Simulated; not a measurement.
# Changing the precipitate density N

Model: diffusion-limited precipitation (Ham) of oxygen in silicon, with curvature and internal gettering. Computed by a small Python program. Command: `OMP_NUM_THREADS=1 python calculate.py 3020498 3020499 out.jsonl oxyprecip sweep`. One thread of a shared host (Intel(R) Xeon(R) Processor @ 2.30GHz), about 0.04 s of CPU time with the checks.

N equal spheres grow from a supersaturated solution; each draws the steady flux of an isolated sphere, and the matrix concentration C falls as they grow.

Inputs (values chosen for the exercise, modelled on interstitial oxygen and iron in Czochralski silicon): oxygen concentration C0 = 8.1e+17 1/cm^3; solubility prefactor = 9.4e+22 1/cm^3; solubility energy = 1.51 eV; diffusion prefactor = 0.13 cm^2/s; diffusion energy = 2.51 eV; oxygen density in the precipitate C_p = 4.6e+22 1/cm^3; interface energy gamma = 0.47 J/m^2; starting radius r0 = 4.2 nm; temperature T = 1100 C; time t = 46 h; metal diffusion prefactor = 0.0012 cm^2/s; metal diffusion energy = 0.675 eV; gettering temperature T_g = 300 C.

Constants: k_B = 8.617333262e-05 eV/K; k_B = 1.380649e-23 J/K.

Method:
- C* and D are prefactor x exp(-energy/(k_B T)); S = C0/C*; capillary length l = 2 gamma/(C_p k_B T); critical radius r_c = l/ln S (strain ignored).
- Temperatures in kelvin are T(C) + 273.15.
- Final radius without curvature: r_f = (r0^3 + 3 (C0 - C*)/(4 pi N C_p))^(1/3); time constant tau = 1/(4 pi N D r_f). Early law: r^2 = r0^2 + 2 D t (C0 - C*)/C_p.
- dr/dt = D (C - C* exp(l/r))/(C_p r), C = C0 - (4 pi/3) N C_p (r^3 - r0^3), integrated adaptively (tolerance 1e-10); oxygen precipitated = C0 - C, its share of the excess = (C0 - C)/(C0 - C*).
- The precipitates act as perfect sinks: tau_g = 1/(4 pi N r D_m) with r after the time t, D_m = prefactor x exp(-energy/(k_B T_g)); mean spacing N^(-1/3).

One run for each value; columns: (1) precipitate density N (1/cm^3); (2) radius r (nm); (3) oxygen precipitated (1/cm^3); (4) time constant tau (h); (5) gettering time tau_g (s):
```
(1)          (2)         (3)         (4)         (5)
1.00e+07  174.94  1.0315e+16  4.2357e+02  3.2665e+05
6.00e+07  171.65  5.8470e+16  1.2828e+02  5.5484e+04
3.00e+08  157.99  2.2796e+17  4.3871e+01  1.2056e+04
2.00e+09  109.80  5.1007e+17  1.2385e+01  2.6022e+03
1.00e+10   65.27  5.3566e+17  4.2354e+00  8.7548e+02
6.00e+10   35.85  5.3194e+17  1.2821e+00  2.6564e+02
3.00e+11   20.93  5.2592e+17  4.3756e-01  9.0996e+01
2.00e+12   11.20  5.1292e+17  1.2175e-01  2.5510e+01
1.00e+13    6.92  4.9467e+17  3.9172e-02  8.2624e+00
```

Over the rows, radius r (nm) falls from 175 to 6.92 (exponent d ln y / d ln x -0.011 between the first rows and -0.30 between the last); oxygen precipitated (1/cm^3) goes from 1.03e16 through a maximum among these rows, 5.36e17 at 1.00e10, to 4.95e17; time constant tau (h) falls from 424 to 0.0392 (exponent d ln y / d ln x -0.67 between the first rows and -0.70 between the last). At the low end the exponent of radius r is -0.01, close to 0: particles grow independently. At the high end the exponent of radius r is -0.30, close to -0.33: a fixed supply is shared. At the high end the exponent of oxygen precipitated is -0.02, close to 0: the supply is exhausted. The exponent of time constant tau stays between -0.70 and -0.67, near -0.67: tau goes as 1/(N r_f), with r_f as N^(-1/3). At the low end the exponent of gettering time tau_g is -0.99, close to -1: more sinks of the same size. At the high end the exponent of gettering time tau_g is -0.70, close to -0.67: more but smaller sinks. With many small particles the curvature term C* exp(l/r) leaves more oxygen in solution.

Caution (all rows): one size class, no nucleation, no strain and no self-interstitials: real distributions coarsen, and the sinks work only while the metal is supersaturated.

Extremes, crossings and ranges named in words are read from the listed rows.
